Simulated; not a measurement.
Self-consistent Fermi level with native defects, at growth and after a quench: one step, computed by a small program. Command: `OMP_NUM_THREADS=1 python calculate.py 3024695 3024696 out.jsonl scfermi walk`. One thread of a shared host (Intel(R) Xeon(R) Processor @ 2.30GHz), about 0.07 s of CPU time with the checks.

Energies are counted from the top of the valence band (VBM); when the gap shrinks with temperature the conduction band moves and the levels stay. The added dopant is taken as fully ionised. D and A draw on one reservoir with opposite signs, as the two vacancies of a compound do.

Task: Equilibrium at growth. n = N_c F_1/2((E_F - E_g)/k_B T), p = N_v F_1/2(-E_F/k_B T). F_1/2(eta) = (2/sqrt(pi)) int_0^infinity sqrt(x)/(1 + exp(x - eta)) dx, by the trapezoid rule in t = sqrt(x) with step 0.02 up to t = 12 (for eta < -12 by exp(eta) - exp(2 eta)/2^(3/2)). In equilibrium c_q = N_s exp(-(E_f(q, 0) + q E_F)/k_B T). Net charge = p - n + sum q c_q + N_X; the log ratio is ln(positive charge/negative charge). E_F is the root of the log ratio, by 50 bisections between -0.5 eV and E_g + 0.5 eV.

Inputs (values chosen for the exercise, with bands modelled on ZnO): site density N_s = 3.8e+22 cm^-3; dopant density N_X = 5.2e+16 cm^-3; growth temperature T_g = 1340 K.

Added shallow dopant: donor.

E_g(T_g) = 2.8416 eV

N_c(T_g) = 3.213314e+19 cm^-3

N_v(T_g) = 1.616218e+20 cm^-3

k_B T_g = 0.1154723 eV

E_f(q, E_F = 0) (eV): D(+2) -1.472, D(+1) -0.102, D(0) 2.648, A(0) 3.338, A(-1) 4.368, A(-2) 5.508

Give: E_F at growth; n at growth; p at growth; Defects at growth; total D; total A.

Result:

E_F at growth = 1.927 eV

n at growth = 1.166e+16 cm^-3

p at growth = 9.151e+12 cm^-3

Defects at growth:

| state | E_f (eV) | c (cm^-3) |
|---|---|---|
| D(+2) | 2.382 | 4.188e+13 |
| D(+1) | 1.825 | 5.205e+15 |
| D(0) | 2.648 | 4.174e+12 |
| A(0) | 3.338 | 1.060e+10 |
| A(-1) | 2.441 | 2.504e+13 |
| A(-2) | 1.654 | 2.281e+16 |

total D = 5.251e+15 cm^-3

total A = 2.283e+16 cm^-3

The largest part of the positive charge comes from the dopant (91 %) and that of the negative charge from charged A (80 %).
